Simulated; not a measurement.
Worked calculation: self-consistent Fermi level with native defects, at growth and after a quench. Computed by a small Python program that keeps every step. Command: `OMP_NUM_THREADS=1 python calculate.py 3012555 3012556 out.jsonl scfermi walk`. One thread of a shared host (Intel(R) Xeon(R) Processor @ 2.30GHz), about 0.05 s of CPU time with the checks. Intermediate numbers are printed to about 5 digits and carried at full precision; extremes and crossings named in words are read from the listed rows.

Energies are counted from the top of the valence band (VBM); when the gap shrinks with temperature the conduction band moves and the levels stay. The added dopant is taken as fully ionised. D and A draw on one reservoir with opposite signs, as the two vacancies of a compound do.

Inputs (values chosen for the exercise, with bands modelled on GaAs): gap E_g at 300 K = 1.44 eV; slope -dE_g/dT above 300 K = 0.00043 eV/K; electron mass m_e = 0.0691 m_0; valleys M_c = 1; hole mass m_h = 0.529 m_0; E_f of the neutral native donor D = 1.237 eV; E_f of the neutral native acceptor A = 0.7651 eV; shift s of the chemical potential = -0.24 eV; site density N_s = 4.4e+22 cm^-3; dopant density N_X = 4.2e+18 cm^-3; growth temperature T_g = 990 K; temperature of use T = 300 K.

Added shallow dopant: acceptor.

levels of D above the VBM, most positive state first (eV): [0.549, 0.941]

levels of A above the VBM, (0/-1) first (eV): [0.634, 0.685]

Constants: m_0 = 9.1093837015e-31 kg; k_B = 1.380649e-23 J/K; h = 6.62607015e-34 J s; k_B = 8.617333262e-05 eV/K.

## Formation energies at E_F = 0

E_f(D, 0) = input + s and E_f(A, 0) = input - s; E_f(q, E_F = 0) follows from the levels, eps(q/q-1) = E_f(q - 1) - E_f(q) at E_F = 0.

E_f(q, E_F = 0) (eV): D(+2) -0.4930, D(+1) 0.0560, D(0) 0.9970, A(0) 1.0051, A(-1) 1.6391, A(-2) 2.3241

## Bands at growth

E_g(T) = E_g - slope x max(0, T - 300 K). N_c = 2 M_c (2 pi m_e k_B T/h^2)^(3/2) and N_v = 2 (2 pi m_h k_B T/h^2)^(3/2), masses in units of m_0. At growth T = T_g.

E_g(T_g) = 1.1433 eV

N_c(T_g) = 2.7325e+18 cm^-3

N_v(T_g) = 5.7880e+19 cm^-3

k_B T_g = 0.085312 eV

## Charges across the gap at T_g

n = N_c F_1/2((E_F - E_g)/k_B T), p = N_v F_1/2(-E_F/k_B T). F_1/2(eta) = (2/sqrt(pi)) int_0^infinity sqrt(x)/(1 + exp(x - eta)) dx, by the trapezoid rule in t = sqrt(x) with step 0.02 up to t = 12 (for eta < -12 by exp(eta) - exp(2 eta)/2^(3/2)). In equilibrium c_q = N_s exp(-(E_f(q, 0) + q E_F)/k_B T). Net charge = p - n + sum q c_q - N_X; the log ratio is ln(positive charge/negative charge). Entries near or above N_s lie outside the dilute limit and only show that E_F cannot go there.

Densities (cm^-3):
```
E_F (eV)           n           p  charge on D  charge on A  log ratio
0.057     8.0640e+12  2.5428e+19   7.4909e+24   3.8907e+14     14.394
0.229     6.0554e+13  3.8595e+18   1.3419e+23   2.9458e+15     10.371
0.400     4.4940e+14  5.3069e+17   2.6179e+21   2.3190e+16      6.430
0.572     3.3734e+15  7.0871e+16   7.0660e+19   2.4911e+17      2.765
0.743     2.4966e+16  9.5526e+15   4.5422e+18   5.9710e+18     -0.806
0.915     1.8367e+17  1.2722e+15   5.1539e+17   2.7771e+20     -6.303
1.086     1.1968e+18  1.7141e+14   6.7841e+16   1.4865e+22    -12.295
```

## Equilibrium at growth

E_F is the root of the log ratio, by 50 bisections between -0.5 eV and E_g + 0.5 eV.

E_F at growth = 0.71004 eV

n at growth = 1.6982e+16 cm^-3

p at growth = 1.4058e+16 cm^-3

Defects at growth:
```
state  E_f (eV)   c (cm^-3)
D(+2)    0.9271  8.3950e+17
D(+1)    0.7660  5.5438e+18
D(0)     0.9970  3.6986e+17
A(0)     1.0051  3.3636e+17
A(-1)    0.9291  8.2013e+17
A(-2)    0.9040  1.0998e+18
```

total D = 6.7531e+18 cm^-3

total A = 2.2563e+18 cm^-3

The largest part of the positive charge comes from charged D (100 %) and that of the negative charge from the dopant (58 %).

## After the quench to T

After a quench the totals of D and A stay as grown, and each is shared among its charge states with weights exp(-(E_f(q, 0) + q E_F)/k_B T).

E_F after the quench = 0.66923 eV

n after the quench = 51342 cm^-3

p after the quench = 5.5225e+07 cm^-3

Frozen defects:
```
state   c (cm^-3)  share of its total
D(+2)  6.3905e+16          9.4631e-03
D(+1)  6.6890e+18          9.9051e-01
D(0)   1.8192e+14          2.6939e-05
A(0)   3.2093e+17          1.4223e-01
A(-1)  1.2540e+18          5.5576e-01
A(-2)  6.8143e+17          3.0201e-01
```

The material is semi-insulating, weakly p-type with 5.52e7 carriers per cm^3. Carriers of the sign that the dopant should give amount to 1.3e-9 % of its density. E_F lies within 0.61 k_B T of the level of A at 0.685 eV.

## Slow cooling against a quench

Each E_F by bisection; full equilibrium lets the defects form and vanish at every T.

Two histories (densities in cm^-3):
```
T (K)  E_F, equilibrium (eV)           n           p  all defects  E_F, frozen (eV)   n, frozen   p, frozen
850                  0.64978  1.1326e+15  6.4643e+15   3.8015e+18           0.70410  2.3771e+15  3.0795e+15
710                  0.56651  1.8670e+13  3.3474e+15   2.9460e+18           0.69607  1.5516e+14  4.0278e+14
580                  0.49941  9.1495e+10  1.1877e+15   2.4279e+18           0.68701  3.9041e+12  2.7834e+13
440                  0.43560  1.2400e+07  1.7572e+14   2.1514e+18           0.67691  7.2009e+09  3.0260e+11
300                  0.37512  5.8833e-01  4.8194e+12   2.1013e+18           0.66923  5.1342e+04  5.5225e+07
```

At 300 K equilibrium would leave 2.10e18 defects per cm^3 against 9.01e18 frozen in, and E_F differs by +0.294 eV. The majority density of the quenched sample is 1.1e-5 times the equilibrium one. Real samples lie between, set by the temperature at which diffusion stops.

Checks made by the program: neutrality at growth (relative difference below 1e-10).
